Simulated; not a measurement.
Scattering rates of a carrier in a spherical band by Fermi's golden rule: one step, computed by a small program. Command: `OMP_NUM_THREADS=1 python calculate.py 3006496 3006497 out.jsonl scatter walk`. One thread of a shared host (Intel(R) Xeon(R) Processor @ 2.30GHz), about 0.01 s of CPU time with the checks.

For isotropic or elastic processes the rate listed is the momentum relaxation rate; for polar optical scattering the out-scattering rate W and the momentum rate W (1 - (k'/k) <cos>) differ. Transfer to upper valleys is left out, so total rates above their minima (about 0.3 eV in GaAs) are too low.

Question. The band at energy E. Kane band: hbar^2 k^2/(2 m) = E (1 + alpha E), speed v = hbar k/(m (1 + 2 alpha E)), states per spin, volume and energy g(E) = m k (1 + 2 alpha E)/(2 pi^2 hbar^2); overlap factors are set to 1. Masses are multiplied by m_0 and all formulas are in SI units.

Inputs (values chosen for the exercise, modelled on GaSb): effective mass m = 0.0414 m_0; non-parabolicity alpha = 1.2 1/eV; carrier energy E = 190 meV.

Crystal: polar. Band: Kane. Impurity formula: Brooks-Herring. Further scattering: none.

Constants: m_0 = 9.1093837015e-31 kg; e = 1.602176634e-19 C; hbar = 1.054571817e-34 J s.

Give: wave number k; speed v; g(E).

Answer.

wave number k = 0.5035 1/nm

speed v = 9.670e+05 m/s

g(E) = 2.018e+19 1/(eV cm^3)

Non-parabolicity raises g(E) by a factor 1.613 and changes the speed by a factor 0.761 against a parabolic band at the same E.
